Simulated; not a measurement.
Inside a calculation. Model: scattering rates of a carrier in a spherical band by Fermi's golden rule. Computed by a small Python program that keeps every step. Command: `OMP_NUM_THREADS=1 python calculate.py 3000466 3000467 out.jsonl scatter walk`. One thread of a shared host (Intel(R) Xeon(R) Processor @ 2.30GHz), about 0.01 s of CPU time with the checks. Intermediate numbers are printed to about 6 digits and carried at full precision; extremes and crossings named in words are read from the listed rows.

For isotropic or elastic processes the rate listed is the momentum relaxation rate; for polar optical scattering the out-scattering rate W and the momentum rate W (1 - (k'/k) <cos>) differ. Transfer to upper valleys is left out, so total rates above their minima (about 0.3 eV in GaAs) are too low.

Inputs (values chosen for the exercise, modelled on GaN):
```
quantity,value,unit
effective mass m,0.2,m_0
static permittivity eps_s,9.7,-
high-frequency permittivity eps_inf,5.3,-
density rho,6150,kg/m^3
sound velocity v_l,7820,m/s
acoustic deformation potential D_A,9,eV
optical phonon energy hbar w,90.1,meV
piezoelectric coupling K,0.093,-
ionised impurity density N_I,2.1e+15,1/cm^3
temperature T,300,K
carrier energy E,20,meV
neutral impurity density N_n,3.1e+16,1/cm^3
```

Crystal: polar. Band: parabolic. Impurity formula: Brooks-Herring. Further scattering: neutral impurities.

Constants: m_0 = 9.1093837015e-31 kg; e = 1.602176634e-19 C; hbar = 1.054571817e-34 J s; k_B = 8.617333262e-05 eV/K; eps_0 = 8.8541878128e-12 F/m; k_B = 1.380649e-23 J/K; hbar = 6.582119569e-16 eV s.

## The band at energy E

Parabolic band: E = hbar^2 k^2/(2 m), speed v = hbar k/m, states per spin, volume and energy g(E) = m k/(2 pi^2 hbar^2). Masses are multiplied by m_0 and all formulas are in SI units.

wave number k = 0.324018 1/nm

speed v = 187554 m/s

g(E) = 4.30840e+19 1/(eV cm^3)

## Phonon occupation and screening length

Phonon occupation N_q = 1/(exp(hbar w/(k_B T)) - 1). Debye screening by free carriers of density N_I: L_s = sqrt(eps_s eps_0 k_B T/(e^2 N_I)).

N_q = 0.0316158

screening length L_s = 81.2349 nm

Above the threshold emission is favoured over absorption by (N_q + 1)/N_q = exp(hbar w/k_B T) = 32.6, apart from the density of final states.

## Acoustic phonons

Acoustic deformation potential (elastic, equipartition, absorption and emission together): 1/tau = 2 pi k_B T D_A^2 g(E)/(hbar rho v_l^2).

acoustic rate = 3.66886e+11 1/s

## Polar optical phonons

Polar optical, unscreened: W = e^2 w (1/eps_inf - 1/eps_s) m (1 + 2 alpha E') ln|(k + k')/(k - k')| / (4 pi eps_0 hbar^2 k), times N_q for absorption (E' = E + hbar w) and N_q + 1 for emission (E' = E - hbar w > 0), with alpha = 0 for a parabolic band; mean cosine of the angle <cos> = (k^2 + k'^2)/(2 k k') - 1/ln|(k + k')/(k - k')|. Momentum rate of a polar process: W (1 - (k'/k) <cos>).

Polar optical processes at E:
```
process,W (1/s),<cos>,momentum rate (1/s)
optical absorption,3.93380e+12,0.287951,1.27607e+12
optical emission,0,0.000000,0
```

E lies below hbar w, so emission is forbidden. The 1/q^2 coupling favours forward scattering: for absorption <cos> = 0.29 and the momentum rate is 0.32 times W.

## Ionised impurities

Singly charged impurities, momentum relaxation: 1/tau = N_I e^4 m (1 + 2 alpha E) Phi/(8 pi (eps_s eps_0)^2 hbar^3 k^3), with alpha = 0 for a parabolic band. Brooks-Herring: Phi = ln(1 + b) - b/(1 + b), b = 4 k^2 L_s^2.

b = 2771.29

ionised-impurity rate = 2.36135e+11 1/s

Caution: k times the effective Bohr radius is below 1, so the Born approximation behind the Brooks-Herring rate is rough.

## All rates at E

Piezoelectric (elastic, unscreened, momentum relaxation): 1/tau = e^2 K^2 k_B T m (1 + 2 alpha E)/(2 pi eps_s eps_0 hbar^3 k), with alpha = 0 for a parabolic band. Neutral impurities (Erginsoy): 1/tau = 20 N_n a_B hbar/m, a_B = 4 pi eps_s eps_0 hbar^2/(m e^2). Rates add: 1/tau_m is the sum, and the mean free path is v tau_m.

Momentum relaxation rates:
```
process,rate (1/s),share (%)
acoustic,3.66886e+11,10.1430
optical absorption,1.27607e+12,35.2785
optical emission,0,0
piezoelectric,8.16983e+11,22.5864
ionised impurity,2.36135e+11,6.52820
neutral impurity,9.21068e+11,25.4639
```

momentum relaxation time tau_m = 276.461 fs

mean free path = 51.8513 nm

The largest rate is optical absorption (35 %), then neutral impurity (25 %). Caution: Erginsoy's formula holds for k a_B below about 0.5 and for dopants that stay neutral, which means low temperature; elsewhere it is only a rough constant rate.

## Rates against energy

The formulas are those given above.

Momentum relaxation rates (1e12/s) and the total time:
```
E (meV),acoustic,optical absorption,optical emission,piezoelectric,ionised impurity,neutral impurity,tau_m (fs)
9,0.24611,1.31841,0.0000,1.21789,6.92179e-01,0.921068,227.497
23,0.39344,1.26533,0.0000,0.76184,1.95336e-01,0.921068,282.724
45,0.55033,1.19507,0.0000,0.54466,7.81516e-02,0.921068,304.018
81,0.73834,1.10414,0.0000,0.40596,3.48191e-02,0.921068,312.077
99,0.81627,1.06661,36.8369,0.36721,2.63896e-02,0.921068,24.978
140,0.97069,0.99483,55.4210,0.30879,1.63302e-02,0.921068,17.055
200,1.16019,0.91355,52.1925,0.25835,9.94841e-03,0.921068,18.032
320,1.46754,0.79979,42.2531,0.20425,5.16587e-03,0.921068,21.905
540,1.90639,0.67233,31.7529,0.15723,2.48368e-03,0.921068,28.239
900,2.46114,0.55508,23.7602,0.12179,1.21199e-03,0.921068,35.945
```

The largest rate is optical absorption from 9.00 to 81.0, optical emission from 99.0 to 900 meV. Crossing hbar w = 90.1 meV opens emission: tau_m goes from 312 to 25.0 fs between the two rows around it. The impurity rate goes between the last rows as E^-1.40, against the E^(-3/2) of unscreened Rutherford scattering; the acoustic rate follows g(E) and grows by a factor 10.0 over the table. Erginsoy's formula holds for k a_B below about 0.5 and for dopants that stay neutral, which means low temperature; elsewhere it is only a rough constant rate.

Checks made by the program: mean cosine against numerical integration over the angle (relative difference below 1e-10); Brooks-Herring rate against the angular integral of the screened Coulomb matrix element (relative difference below 1e-10).
